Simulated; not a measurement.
Worked calculation: MOS capacitor with interface traps: C-V stretch-out, conductance peak and subthreshold swing. Computed by a small Python program that keeps every step. Command: `OMP_NUM_THREADS=1 python calculate.py 3022115 3022116 out.jsonl mostraps walk`. One thread of a shared host (Intel(R) Xeon(R) Processor @ 2.30GHz), about 0.01 s of CPU time with the checks. Intermediate numbers are printed to about 6 digits and carried at full precision; extremes and crossings named in words are read from the listed rows.

Energies at the interface are counted from the valence band. psi > 0 means bending towards depletion, so the surface potential is +psi. Boltzmann statistics, full ionisation, no quantum confinement. Traps are neutral when filled up to E_n, with a sharp (zero-temperature) occupation.

Inputs (values chosen for the exercise, modelled on InP, with an insulator like Al2O3):
```
quantity                              value         unit
gap E_g                                1.33           eV
electron mass m_e                    0.0807          m_0
valleys M_c                               1            -
hole mass m_h                         0.618          m_0
dielectric constant eps_s              12.5            -
doping N                            2.3e+16        cm^-3
insulator constant eps_ox              9.08            -
insulator thickness t_ox                 15           nm
work-function difference phi_ms        0.72            V
fixed charge N_f                    3.3e+10        cm^-2
trap density D_0                    4.8e+11  cm^-2 eV^-1
neutrality level E_n                  0.589           eV
capture cross-section sigma           2e-17         cm^2
band bending towards depletion psi     0.84            V
temperature T                           400            K
peak density D_1                    3.4e+12  cm^-2 eV^-1
peak width w                           0.14           eV
peak position E_p                     0.613           eV
```

Substrate: p-type. Trap spectrum: flat plus a Gaussian peak.

Constants: m_0 = 9.1093837015e-31 kg; k_B = 1.380649e-23 J/K; h = 6.62607015e-34 J s; k_B = 8.617333262e-05 eV/K; eps_0 = 8.8541878128e-12 F/m; e = 1.602176634e-19 C.

## Substrate and insulator

N_c = 2 M_c (2 pi m_e k_B T/h^2)^(3/2) and N_v = 2 (2 pi m_h k_B T/h^2)^(3/2), masses in units of m_0. n_i = sqrt(N_c N_v) exp(-E_g/2 k_B T); E_F = k_B T ln(N_v/N); phi_B = (k_B T/e) ln(N/n_i); L_D = sqrt(eps_s eps_0 k_B T/(e^2 N)); C_ox = eps_ox eps_0/t_ox.

k_B T = 0.0344693 eV

n_i = 1.70508e+10 cm^-3

bulk E_F = 0.231100 eV

phi_B = 0.486528 V

Debye length L_D = 32.1756 nm

C_ox = 0.535974 microF/cm^2

effective density of states of the majority band = 1.87699e+19 cm^-3

## Charges at the given band bending

With u = psi/k_B T and r = (n_i/N)^2: F = sqrt(exp(-u) + u - 1 + r (exp(u) - u - 1)); Q_s = -sign(u) sqrt(2) eps_s eps_0 (k_B T/e) F/L_D; C_s = (eps_s eps_0/(sqrt(2) L_D)) |1 - exp(-u) + r (exp(u) - 1)|/F; at high frequency, below strong inversion, the terms in r are dropped. D(E) = D_0 + D_1 exp(-(E - E_p)^2/2 w^2). E_F at the interface is E_s = E_F + psi; Q_it = -e int from E_n to E_s of D(E) dE; C_it = e D(E_s) (per volt); V_G = phi_ms + psi - (Q_s + Q_it + e N_f)/C_ox.

E_s = 1.07110 eV

Q_s = -0.0810961 microC/cm^2

C_s = 0.0513512 microF/cm^2

C_s at high frequency = 0.0503144 microF/cm^2

D(E_s) = 4.96088e+11 cm^-2 eV^-1

Q_it = -0.145566 microC/cm^2

C_it = 0.0794820 microF/cm^2

gate voltage V_G = 1.97303 V

The traps hold negative charge because E_s lies above E_n.

## Capacitances, high-low extraction and swing

C_LF = [1/C_ox + 1/(C_s + C_it)]^-1; C_HF = [1/C_ox + 1/C_s(HF)]^-1; high-low estimate D = [(1/C_LF - 1/C_ox)^-1 - (1/C_HF - 1/C_ox)^-1]/e; stretch-out |dV_G/d psi| = 1 + (C_s + C_it)/C_ox; swing factor at this bending (the subthreshold swing when psi lies between phi_B and 2 phi_B) S = ln(10) (k_B T/e)(1 + (C_s(HF) + C_it)/C_ox).

C_LF = 0.105163 microF/cm^2

C_HF = 0.0459965 microF/cm^2

high-low estimate of D = 5.02559e+11 cm^-2 eV^-1

stretch-out = 1.24410

swing factor S = 98.5892 mV/decade

The traps add 11.77 mV/decade to the swing, whose thermal limit is 79.4.

## Conductance peak

v = sqrt(3 k_B T/m) with the majority mass; surface density n_s = N exp(-psi/k_B T); tau = 1/(sigma v n_s); for a continuum of levels G_p/omega = C_it ln(1 + omega^2 tau^2)/(2 omega tau), which peaks at omega tau = 1.98, the frequency 1.98/(2 pi tau); potential fluctuations are left out.

v = 1.71551e+07 cm/s

n_s = 600059 cm^-3

trap time constant = 4857.16 s

peak frequency = 6.48788e-05 Hz

peak of G_p/omega = 0.0319813 microF/cm^2

Caution: near and beyond midgap the traps also exchange with the minority band, so this majority-carrier time constant and peak do not apply.

## The C-V curve with and without traps

C/C_ox = 1/(1 + C_ox/(C_s + C_it)) at low frequency; without traps C_it = Q_it = 0; the high-frequency column uses C_s(HF) alone.

Along the curve:
```
psi (V)  E_s (eV)  V_G (V)  V_G, no traps (V)  C_LF/C_ox  C_LF/C_ox, no traps  C_HF/C_ox  D (cm^-2 eV^-1)
-0.0862   0.14490  0.31407            0.53170   0.651580             0.632734   0.632734      4.92703e+11
0.0172    0.24830  0.53622            0.73753   0.420252             0.353689   0.353689      5.94265e+11
0.1460    0.37710  0.74448            0.91254   0.389250             0.198770   0.198770      1.30215e+12
0.2840    0.51510  1.00003            1.07831   0.525619             0.144289   0.144289      3.14253e+12
0.4220    0.65310  1.31071            1.23703   0.556410             0.119209   0.119209      3.74335e+12
0.5600    0.79110  1.58764            1.39229   0.415962             0.104122   0.104121      1.99376e+12
0.6970    0.92810  1.79121            1.54430   0.246852             0.093829   0.093802      7.50067e+11
0.8350    1.06610  1.96681            1.69596   0.196615             0.087463   0.086063      4.98071e+11
0.9730    1.20410  2.14021            1.84935   0.239150             0.145808   0.080011      4.80458e+11
```

The same range of bending takes 1.826 V with traps and 1.318 V without: a stretch-out of 38.6 %. The minimum of C_LF/C_ox among these rows rises from 0.087 to 0.197. Fixed charge shifts both curves rigidly by -0.010 V, while the shift from trap charge changes sign where E_s passes E_n.

Checks made by the program: C_s against a finite difference of Q_s (relative difference 3e-10); C_it against a finite difference of Q_it (relative difference 2e-10).
